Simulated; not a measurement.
Changing the width sigma of ln R: competing polymorphs of an oxide film: bulk, surface, grain-boundary, dopant and field terms. Computed by a small Python program. Command: `OMP_NUM_THREADS=1 python calculate.py 3020420 3020421 out.jsonl polymorph sweep`. One thread of a shared host (Intel(R) Xeon(R) Processor @ 2.30GHz), about 0.01 s of CPU time with the checks.

Phases: monoclinic m (reference), polar orthorhombic o, tetragonal t. Free energies per formula unit (f.u.); 1 J/m^2 x angstrom^3/nm = 6.241509 meV.

Inputs (values chosen for the exercise, of the order of those of hafnia and zirconia):
```
quantity                                 value          unit
energy of the polar phase o over m        49.5      meV/f.u.
energy of the tetragonal phase t over m    146      meV/f.u.
entropy of o over m                      0.007  meV/(f.u. K)
entropy of t over m                      0.047  meV/(f.u. K)
surface energy of m                       2.86         J/m^2
surface energy of o                       2.13         J/m^2
surface energy of t                       2.05         J/m^2
volume per formula unit Omega             34.9    angstrom^3
film thickness h                            19            nm
grain radius R                              11            nm
temperature T                             1100             K
dopant content x                          0.94             %
shift of o per % of dopant                -6.3      meV/f.u.
shift of t per % of dopant                 -14      meV/f.u.
interlayer thickness (SiO2)                1.1            nm
```

Geometry: free particles.

permittivities of m, o, t: 19  25  40

Method:
- Bulk term b = H - T S + (shift) x, zero for m. The undoped bulk turns from m to t at T = H_t/S_t.
- With G = b + gamma Omega A (b the bulk free energy per formula unit, A the area per volume), two phases i, j cross at A_ij = (b_j - b_i)/(Omega (gamma_i - gamma_j)); o has a window only if A_mo < A_ot.
- Grain radii are log-normal by volume with median R and width sigma; the share with A above A* is that with radius below R*, R* = 3/A* (all if A* <= 0), share = (1/2) erfc[-ln(R*/R)/(sqrt 2 sigma)]. Effective permittivity of a layer of thickness h built of such grains, taken in parallel: sum of share x eps; EOT = interlayer + 3.9 h/eps.

One run for each value:
```
width sigma of ln R  share of o  effective permittivity
0.1                      0.9710                   24.83
0.2                      0.8284                   23.97
0.3                      0.7363                   23.42
0.4                      0.6822                   23.09
0.5                      0.6477                   22.89
0.6                      0.6239                   22.75
0.7                      0.6061                   22.65
0.8                      0.5912                   22.60
```

Describe the trends.

Over the rows, share of o falls from 0.971 to 0.591 (exponent d ln y / d ln x -0.23 between the first rows and -0.19 between the last); effective permittivity falls from 24.8 to 22.6 (exponent d ln y / d ln x -0.051 between the first rows and -0.017 between the last).

Extremes, crossings and ranges named in words are read from the listed rows.
